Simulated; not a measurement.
Changing the dissolved hydrogen [H2]: hydrogen passivation and dissociation of interface defects with a spread of activation energies. Computed by a small Python program. Command: `OMP_NUM_THREADS=1 python calculate.py 3027818 3027819 out.jsonl passivation sweep`. One thread of a shared host (Intel(R) Xeon(R) Processor @ 2.30GHz), about 0.02 s of CPU time with the checks.

Active defects P react as P + H2 -> HP + H and HP -> P + H; released atomic hydrogen is removed. All defects start active. Activation energies are normally distributed, independently for the two reactions.

Inputs (values chosen for the exercise, close to those used for dangling bonds at Si/SiO2):

| quantity | value | unit |
|---|---|---|
| defect density N_0 | 1.2e+12 | cm^-2 |
| mean passivation energy E_f | 1.48 | eV |
| spread s_f | 0.076 | eV |
| prefactor k_f0 | 9.6e-09 | cm^3/s |
| mean dissociation energy E_d | 2.75 | eV |
| spread s_d | 0.062 | eV |
| prefactor k_d0 | 5.3e+12 | 1/s |
| anneal temperature T | 590 | K |
| anneal time t | 180 | s |

Ambient: hydrogen.

Constants: k_B = 8.617333262e-05 eV/K.

Method. a = k_f0 [H2] exp(-E_f/k_B T), b = k_d0 exp(-E_d/k_B T); the active share of one kind of site is b/(a + b) + (a/(a + b)) exp(-(a + b) t). Full average: z from -5 to 5 in steps of 0.125 with normalised weights exp(-z^2/2), energy = mean + spread x z, over both energies.

One run for each value:

| dissolved hydrogen [H2] (cm^-3) | active share | active share, single energy | steady active share, single energy |
|---|---|---|---|
| 1.00e+14 | 0.99988 | 0.99996 | 7.8277e-05 |
| 4.00e+14 | 0.99952 | 0.99984 | 1.9570e-05 |
| 2.00e+15 | 0.99762 | 0.99921 | 3.9141e-06 |
| 7.00e+15 | 0.99186 | 0.99725 | 1.1183e-06 |
| 3.00e+16 | 0.96791 | 0.98825 | 2.6094e-07 |
| 1.00e+17 | 0.90964 | 0.96138 | 7.8283e-08 |
| 6.00e+17 | 0.68718 | 0.78951 | 1.3047e-08 |
| 2.00e+18 | 0.44715 | 0.45484 | 3.9142e-09 |
| 1.00e+19 | 0.15655 | 0.01947 | 7.8283e-10 |

Describe and explain the trends.

Over the rows, active share falls from 1.000 to 0.157 (exponent d ln y / d ln x -2.6e-4 between the first rows and -0.65 between the last); active share, single energy falls from 1.000 to 0.0195 (exponent d ln y / d ln x -8.5e-5 between the first rows and -2.0 between the last); steady active share, single energy falls from 7.83e-5 to 7.83e-10 (exponent d ln y / d ln x about -1.00 throughout). The exponent of steady active share, single energy stays at -1: the exponent of the steady state b/(a + b) with a >> b.
